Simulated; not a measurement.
# Interstitial-substitutional diffusion of a fast metal impurity in a wafer (kick-out and dissociative mechanisms), step by step

A worked calculation. Computed by a small Python program that keeps every step. Command: `OMP_NUM_THREADS=1 python calculate.py 3013063 3013064 out.jsonl kickout walk`. One thread of a shared host (Intel(R) Xeon(R) Processor @ 2.30GHz), about 0.3 s of CPU time with the checks. Intermediate numbers are printed to about 7 digits and carried at full precision; extremes and crossings named in words are read from the listed rows.

The metal moves as an interstitial A_i and dissolves on lattice sites either by kicking out a self-interstitial (A_i = A_s + I) or by filling a vacancy (A_i + V = A_s). With A_i at its solubility, local equilibrium and c = C_s/C_s*, self-interstitials and vacancies obey C_I/C_I* = 1/c and C_V/C_V* = c.

Inputs (values chosen for the exercise, loosely like those of a heavy transition metal in silicon): prefactor of D_i C_i* = 4.7e+22 1/(cm s); energy of D_i C_i* = 3.12 eV; prefactor of D_I C_I* = 1.9e+26 1/(cm s); energy of D_I C_I* = 4.93 eV; prefactor of D_V C_V* = 3.6e+22 1/(cm s); energy of D_V C_V* = 4.15 eV; prefactor of the solubility C_s* = 3.1e+24 1/cm^3; energy of C_s* = 2.11 eV; temperature T = 850 C; wafer thickness d = 525 um; time t = 79 s.

Constants: k_B = 8.617333262e-05 eV/K.

## Effective diffusivities

Each transport product and the solubility is prefactor x exp(-energy/(k_B T)). D_A = D_i C_i*/C_s*, D_K = D_I C_I*/C_s*, D_F = D_V C_V*/C_s*. Temperatures in kelvin are T(C) + 273.15.

solubility C_s* = 1.055378e+15 1/cm^3

D_A = 4.453307e-07 cm^2/s

D_K = 1.360001e-11 cm^2/s

D_F = 8.148732e-12 cm^2/s

D_A is 20000 times D_K + D_F: in a crystal free of sinks, and as long as D_K/c stays well below D_A, the removal of self-interstitials or the supply of vacancies limits its uptake.

## Diffusivity against concentration

In defect-free silicon dc/dt = d/dx [(D_K/c^2 + D_F) dc/dx], c = 1 at both faces. D_K = D_I C_I*/C_s* and D_F = D_V C_V*/C_s*. The two terms are equal at c* = sqrt(D_K/D_F). Take c = 1, 0.5, 0.2, 0.1, 0.03 and 0.01.

c* = 1.291887

Effective diffusivity (cm^2/s):
```
c     kick-out term         total
1.00   1.360001e-11  2.174875e-11
0.50   5.440006e-11  6.254879e-11
0.20   3.400004e-10  3.481491e-10
0.10   1.360001e-09  1.368150e-09
0.03   1.511113e-08  1.511928e-08
0.01   1.360001e-07  1.360083e-07
```

c* exceeds 1, so kick-out leads at every c reached in in-diffusion.

## Closed forms

Pure kick-out: the centre rises as c_m = (2/d) sqrt(pi D_K t) while c_m is small. Pure dissociative or sink-rich cases give erfc profiles with depth 2 sqrt(D_F t) or 2 sqrt(D_A t). The short time that the interstitial metal needs to fill the wafer is neglected.

centre value c_m, closed form = 0.002213242

depth 2 sqrt(D_F t) = 0.5074445 um

depth 2 sqrt(D_A t) = 118.6274 um

## Profile at time t

Numerical solution on half the wafer: 70 cells graded towards the face (edges at (d/2)(j/70)^2.5), flux = -gradient of the potential u = -D_K/c + D_F c, start c = 1e-4, stiff integration with tolerance 1e-6; results hold three digits (further zeros are padding). Metal per area = 2 C_s* x integral of c over the half wafer.

Profile:
```
depth (um)        c  erfc with D_F alone
0.53          0.242                 0.14
1.3           0.112             2.91e-04
2.6          0.0613               < 1e-7
7.9          0.0232               < 1e-7
26          0.00863               < 1e-7
52          0.00507               < 1e-7
100         0.00325               < 1e-7
180          0.0024               < 1e-7
250         0.00222               < 1e-7
```

centre value c, numerical = 0.00221

metal dissolved per area = 3.51e+11 1/cm^2

c drops to 0.0232 within 3 % of the half thickness and is 0.00221 at the centre: a U-shaped profile, since D_K/c^2 is small at the faces and large inside. The closed form gives 0.00221 at the centre.

Checks made by the program: numerical centre value without vacancies against the square-root law, at c_m = 0.03 (relative difference 3e-03).
